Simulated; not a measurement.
Liquidus of a compound AB in a simple-solution melt, liquid-phase epitaxy and vapour pressures: one step, computed by a small program. Command: `OMP_NUM_THREADS=1 python calculate.py 3031287 3031288 out.jsonl liq35 walk`. One thread of a shared host (Intel(R) Xeon(R) Processor @ 2.30GHz), about 0.05 s of CPU time with the checks.

x is the atom fraction of B in the melt. The melt is a simple solution: R T ln gamma_B = W (1 - x)^2, R T ln gamma_A = W x^2, W = a + b T. The solid AB is stoichiometric.

Question. Slope of the liquidus. Liquidus (Vieland): f(x) = R T ln[4 x (1 - x)] + 2 W (1/2 - x)^2 + S_F (T_F - T) = 0. dx/dT = -(df/dT)/f', df/dT = R ln[4 x (1 - x)] + 2 b (1/2 - x)^2 - S_F, f' = (1 - 2x)[R T/(x (1 - x)) - 2 W]. Concentrations: C_L = x N_A/V_L in the melt, C_S = 4/a0^3 in the solid; m = dT/dC_L.

Inputs (values chosen for the exercise, modelled on InP for the melt): entropy of fusion S_F = 57.6 J/(mol K); interaction slope b = -17.2 J/(mol K); saturation temperature T = 1012 K; molar volume of the melt V_L = 17.5 cm^3/mol; lattice constant a0 = 5.869 angstrom.

solubility x = 0.02611272

W = 1.3936 kJ/mol

Constants: R = 8.314462618 J/(mol K); N_A = 6.02214076e+23 1/mol; k_B = 8.617333262e-05 eV/K.

Give: dx/dT; C_L; C_S; slope m; apparent heat of solution k_B T^2 d ln x/dT.

Answer.

dx/dT = 2.7120e-04 1/K

C_L = 8.9860e+20 1/cm^3

C_S = 1.9786e+22 1/cm^3

slope m = 1.0715e-19 K cm^3

apparent heat of solution k_B T^2 d ln x/dT = 0.91657 eV
